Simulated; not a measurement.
Silicon, its oxide and volatile SiO: active and passive oxidation, oxide removal in vacuum and hydrogen. Changing the oxidant fraction y. Computed by a small Python program. Command: `OMP_NUM_THREADS=1 python calculate.py 3017351 3017352 out.jsonl sioeq sweep`. One thread of a shared host (Intel(R) Xeon(R) Processor @ 2.30GHz), about 0.01 s of CPU time with the checks.

Ideal gases, pure solids, standard pressure 1e5 Pa; N_Si = 49.9 atoms/nm^3, N_ox = 22.1 SiO2/nm^3, masses SiO 44.085 u and O2 31.998 u.

Inputs (values chosen for the exercise, modelled on the Si-O-H system):
```
quantity,value,unit
dH of Si + SiO2 -> 2 SiO(g),690,kJ/mol
dS of Si + SiO2 -> 2 SiO(g),336,J/(mol K)
temperature T,1320,K
total pressure p,1000,Pa
gas diffusivity of the oxidant at 273 K and 1e5 Pa,0.82,cm^2/s
diffusivity ratio D(SiO)/D(oxidant),0.69,-
boundary layer delta,0.37,cm
```

Ambient: H2O in hydrogen.

Constants: R = 8.314462618 J/(mol K); k_B = 1.380649e-23 J/K.

Method:
- At the Si/SiO2 contact p_eq(SiO) = 1e5 Pa x exp[-(dH - T dS)/(2 R T)].
- Wagner's model: across one boundary layer the oxidant flows in and SiO out, Si + H2O -> SiO + H2, so p_SiO(surface) = p_ox/ratio of diffusivities. Oxide forms when this reaches p_eq: p_c = [D(SiO)/D(ox)] p_eq. D = D0 (T/273)^1.75 (1e5/p); etch rate when active = D p_ox/(delta k_B T N_Si). The oxidant pressure at the surface is taken as zero.
- p_ox = y p.

One run for each value:
```
oxidant fraction y (ppm),temperature above which the surface stays bare (K),"etch rate at min(p_ox, p_c) (nm/min)",p_ox/p_c
2.00e-04,887,4.611e-04,2.182e-07
8.20e-04,915,1.890e-03,8.947e-07
3.40e-03,944,7.838e-03,3.710e-06
1.40e-02,976,3.227e-02,1.528e-05
5.90e-02,1010,1.360e-01,6.438e-05
2.50e-01,1047,5.763e-01,2.728e-04
1.00e+00,1085,2.305e+00,1.091e-03
4.30e+00,1128,9.913e+00,4.692e-03
1.80e+01,1173,4.150e+01,1.964e-02
```

Over the rows, temperature above which the surface stays bare (K) rises from 887 to 1170 (exponent d ln y / d ln x 0.022 between the first rows and 0.028 between the last); etch rate at min(p_ox, p_c) (nm/min) rises from 4.61e-4 to 41.5 (exponent d ln y / d ln x about 1.0 throughout); p_ox/p_c rises from 2.18e-7 to 0.0196 (exponent d ln y / d ln x about 1.0 throughout). The exponent of etch rate at min(p_ox, p_c) stays at 1: supply-limited etching. Each decade of oxidant costs about 58 K in bake temperature on average, more at the hot end.

Extremes, crossings and ranges named in words are read from the listed rows.
